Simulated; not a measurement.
Worked calculation: gas equilibrium in the Si-H-Cl system over solid silicon: deposition, etching and selectivity. Computed by a small Python program that keeps every step. Command: `OMP_NUM_THREADS=1 python calculate.py 3000999 3001000 out.jsonl sicl walk`. One thread of a shared host (Intel(R) Xeon(R) Processor @ 2.30GHz), about 0.3 s of CPU time with the checks. Intermediate numbers are printed to about 5 digits and carried at full precision; extremes and crossings named in words are read from the listed rows.

Ideal gas over pure silicon; species H2, HCl, SiCl4, SiHCl3, SiH2Cl2, SiCl2; Cl2 and SiH4 are negligible. Pressures in bar.

Inputs (values chosen for the exercise, modelled on the Si-H-Cl system):
```
quantity                       value  unit
temperature T                   1350     K
pressure p                      0.03   bar
source per H2 in the feed y_s   0.18     -
HCl per H2 in the feed y_h         0     -
start: log10 p(HCl)/bar          1.5     -
largest number of steps            6     -
```

Silicon source: SiCl4.

dH of formation from Si, H2, Cl2 (kJ/mol): HCl -94.34, SiCl4 -661.8, SiHCl3 -498.5, SiH2Cl2 -323.9, SiCl2 -170.2

dS of formation (J/(mol K)): HCl 5.97, SiCl4 -129, SiHCl3 -105, SiH2Cl2 -93.3, SiCl2 35.1

Constants: R = 8.314462618 J/(mol K).

## Equilibrium constants

K_i = exp[-(dH_i - T dS_i)/(R T)]. Eliminating Cl2 with HCl, a species SiH_a Cl_c has p = K_i K_HCl^(-c) p(HCl)^c p(H2)^((a - c)/2) =: Q_i p(HCl)^c p(H2)^((a - c)/2).

log10 K_i: HCl 3.962, SiCl4 18.868, SiHCl3 13.803, SiH2Cl2 7.659, SiCl2 8.419

log10 Q_i: SiCl4 3.0200, SiHCl3 1.9172, SiH2Cl2 -0.2652, SiCl2 0.4947

## Ratios in the feed

Per H2: Cl = 4 y_s + y_h, H = 2 + y_h, Si = y_s. Cl/H is conserved; Si/Cl is not.

Cl/H = 0.36

Si/Cl in the feed = 0.25

## Solving for the gas

Two unknowns: for a trial p(HCl), p(H2) follows from the sum of pressures = p; the residual is r = log10[(sum c p)/(2 p(H2) + sum a p)] - log10(Cl/H), the sums running over all species with c chlorine and a hydrogen atoms, HCl included. Newton steps in log10 p(HCl) with a backward difference of 1e-6; where no p(H2) fits (a dash) the trial is lowered by 0.5 and later steps stay below it, by halving; the larger root for p(H2) is taken; stop at |r| < 1e-10.

Iteration:
```
step  log10 p(HCl)  p(H2) (bar)  residual r
1              1.5            -           -
2              1.0            -           -
3              0.5            -           -
4              0.0            -           -
5             -0.5            -           -
6             -1.0            -           -
```

partial pressures (bar): H2 0, HCl 0, SiCl4 0, SiHCl3 0, SiH2Cl2 0, SiCl2 0

converged (1 yes, 0 no) = 0

Not converged within the cap (the zero pressures are placeholders, not results): the start lies far too high, where HCl and the chlorosilanes alone exceed the total pressure, and the steps were spent walking down.

Reruns converge with largest number of steps = 60. Reruns still fail with start: log10 p(HCl)/bar = -2.0.
